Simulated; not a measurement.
# Changing the electron mass m_e

Model: heavy doping: band filling, gap narrowing, band tails and the effective intrinsic density. Computed by a small Python program. Command: `OMP_NUM_THREADS=1 python calculate.py 3018698 3018699 out.jsonl gapnarrow sweep`. One thread of a shared host (Intel(R) Xeon(R) Processor @ 2.30GHz), about 0.05 s of CPU time with the checks.

An n-type crystal above its Mott density, with all dopants ionised: n = N_D - N_A, ionised centres N_I = N_D + N_A. Valleys are taken as spherical with mass m_e.

Inputs (values chosen for the exercise, modelled on beta-Ga2O3):

| quantity | value | unit |
|---|---|---|
| gap E_g | 4.89 | eV |
| valleys M_c | 1 | - |
| hole mass m_h | 3.09 | m_0 |
| dielectric constant eps | 9.96 | - |
| donor density N_D | 1.8e+19 | cm^-3 |
| compensation ratio N_A/N_D | 0 | - |
| temperature T | 300 | K |

Conduction band: parabolic.

Constants: a_0 = 0.529177210903 angstrom; Ry = 13.605693123 eV; k_B = 8.617333262e-05 eV/K; hbar^2/(2 m_0) = 3.80998212 eV angstrom^2; e = 1.602176634e-19 C; eps_0 = 8.8541878128e-12 F/m; e^2/(4 pi eps_0) = 14.39964548 eV angstrom.

Method:
- n = N_D (1 - ratio); Ry* = Ry m_e/eps^2, a* = a_0 eps/m_e; r_s = (3/(4 pi n))^(1/3)/a*; k_F = (3 pi^2 n/M_c)^(1/3); Mott density (0.26/a*)^3.
- n = M_c (1/(2 pi^2)) (m_e/(hbar^2/2m_0))^(3/2) int sqrt(E) f dE, f = 1/(1 + exp((E - E_F)/k_B T)); trapezoid rule in t = sqrt(E/k_B T), step 0.02 up to 12; E_F by bisection from the band edge.
- At T = 0, E_F = (hbar^2/2m_0) k_F^2/m_e; dn/dE_F uses f (1 - f)/k_B T in place of f.
- Screening: q^2 = (e/(eps eps_0)) dn/dE_F. Exchange lowers the conduction band by (1/pi) k_F e^2/(4 pi eps_0 eps) (T = 0 Hartree-Fock at k_F, taken as a rigid shift). Screening raises the valence band by (q/2) e^2/(4 pi eps_0 eps) (static Coulomb hole). The narrowing is the sum; electron correlation and carrier-ion shifts are left out. Root-mean-square potential of randomly placed ions: V_rms = (e^2/(4 pi eps_0 eps)) sqrt(2 pi N_I/q).
- Absorption edge of a direct gap, from the valence band at k_F (T = 0 value) to the Fermi level: E_g - narrowing + E_F + (hbar^2/2m_0) k_F^2/m_h, k_F = (3 pi^2 n)^(1/3); the shift is the edge less E_g. n p/n_i^2 = exp(narrowing/k_B T) x (n/N) exp(-E_F/k_B T), N being the limit of n exp(-E_F/k_B T) far below the edge (taken at E_F = -12 k_B T); apparent narrowing = k_B T ln(n p/n_i^2).

One run for each value:

| electron mass m_e (m_0) | E_F above the band edge (meV) | gap narrowing (meV) | screening length 1/q (angstrom) | apparent narrowing (meV) |
|---|---|---|---|---|
| 0.096 | 258.7 | 68.52 | 23.16 | -107.9 |
| 0.120 | 206.0 | 72.12 | 20.77 | -60.3 |
| 0.160 | 152.8 | 77.26 | 18.10 | -13.1 |
| 0.210 | 114.2 | 82.58 | 15.97 | 20.3 |
| 0.270 | 86.0 | 87.75 | 14.33 | 43.9 |
| 0.350 | 62.4 | 93.12 | 12.95 | 62.9 |

Over the rows, E_F above the band edge (meV) falls from 259 to 62.4 (exponent d ln y / d ln x -1.0 between the first rows and -1.2 between the last); gap narrowing (meV) rises from 68.5 to 93.1 (exponent d ln y / d ln x about 0.24 throughout); screening length 1/q (angstrom) falls from 23.2 to 13.0 (exponent d ln y / d ln x -0.49 between the first rows and -0.39 between the last). At the low end the exponent of E_F above the band edge is -1.02, close to -1: the exponent of E_F = hbar^2 k_F^2/2m.  Left out: 0.450 (E_F is less than 2 k_B T above the edge). Left out: 0.580 (the density is below the Mott density).

Caution (rows 0.0960, 0.120, 0.160, 0.210): the screening length is well below a*, where static Thomas-Fermi screening overstates the Coulomb hole. Caution (rows 0.270, 0.350): r_s is above 1.2, where these high-density terms are rough.
